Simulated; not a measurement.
# Sheet resistance and Hall data of a diffused or implanted layer, step by step

A worked calculation. Computed by a small Python program that keeps every step. Command: `OMP_NUM_THREADS=1 python calculate.py 3023011 3023012 out.jsonl layer walk`. One thread of a shared host (Intel(R) Xeon(R) Processor @ 2.30GHz), about 0.01 s of CPU time with the checks. Intermediate numbers are printed to about 6 digits and carried at full precision; extremes and crossings named in words are read from the listed rows.

Carriers are taken equal to the net active doping down to the junction (full ionisation, which deep dopants in wide-gap hosts do not reach; no spill-over, no depletion), and the Hall factor is 1.

Inputs (values chosen for the exercise, modelled on nitrogen in 4H-SiC): mu_min = 40.3 cm^2/(V s); mu_max = 948 cm^2/(V s); N_ref = 2e+17 1/cm^3; exponent alpha = 0.62; peak concentration N_0 = 8.6e+17 1/cm^3; length scale l = 45 nm; background doping N_B (opposite type) = 2.9e+15 1/cm^3; probe current I = 0.1 mA; magnetic field B = 1 T.

Profile: box. Activation: complete.

Constants: e = 1.602176634e-19 C.

## Dose and junction depth

N(x) = N_0 down to x_j = l, dose N_0 l.

dose = 3.87e+12 1/cm^2

junction depth x_j = 45 nm

Caution: the layer is not thick against surface and junction depletion widths, which remove carriers that this model counts.

## Sheet values

Mobility mu = mu_min + (mu_max - mu_min)/(1 + (N_t/N_ref)^alpha), N_t = active doping + N_B; carriers n = active doping - N_B, all dopants active. Integrals from x_0 (0 unless stated) to x_j by the midpoint rule on 400 even intervals: 1/R_s = e int n mu dx; sheet density n_s = int n dx; Hall sheet density (int n mu dx)^2/int n mu^2 dx; Hall mobility int n mu^2 dx/int n mu dx. Mean conductivity 1/(R_s x_j); mean mobility 1/(e n_s R_s).

sheet resistance R_s = 5367.80 ohm

sheet density n_s = 3.85695e+12 1/cm^2

mean mobility = 301.474 cm^2/(V s)

Hall sheet density = 3.85695e+12 1/cm^2

Hall mobility = 301.474 cm^2/(V s)

mean conductivity 1/(R_s x_j) = 41.3991 S/cm

Carriers amount to 99.7 % of the dose. A Hall measurement reports 100.0 % of n_s, exactly n_s for a uniform layer.

## What the probes read

Collinear four-point probe on a large thin layer: V = I R_s ln(2)/pi. Van der Pauw on a symmetric sample: R = R_s ln(2)/pi as well. Hall voltage V_H = I B/(e x Hall sheet density); tangent of the Hall angle V_H/(I R_s).

four-point voltage = 118.433 mV

Hall voltage = 16.1825 mV

tangent of the Hall angle = 0.0301474

## Shortcuts against the integral

Shortcuts: R_s = 1/(e Q mu) with the dose Q and the mobility at the (active) peak concentration; 1/(e n_s mu) with mu at N_t = n_s/x_j + N_B; 1/(e Q mu_max).

Sheet resistances:
```
method                                   R_s (ohm)  deviation (%)
integral                                   5367.80         0.0000
dose, mobility at the peak                 5349.70        -0.3372
n_s, mobility at the mean concentration    5360.89        -0.1287
dose, mu_max                               1701.26       -68.3062
```

The closest shortcut is «n_s, mobility at the mean concentration» (-0.1 %).

Checks made by the program: conductance integral against adaptive quadrature (relative difference below 1e-10).
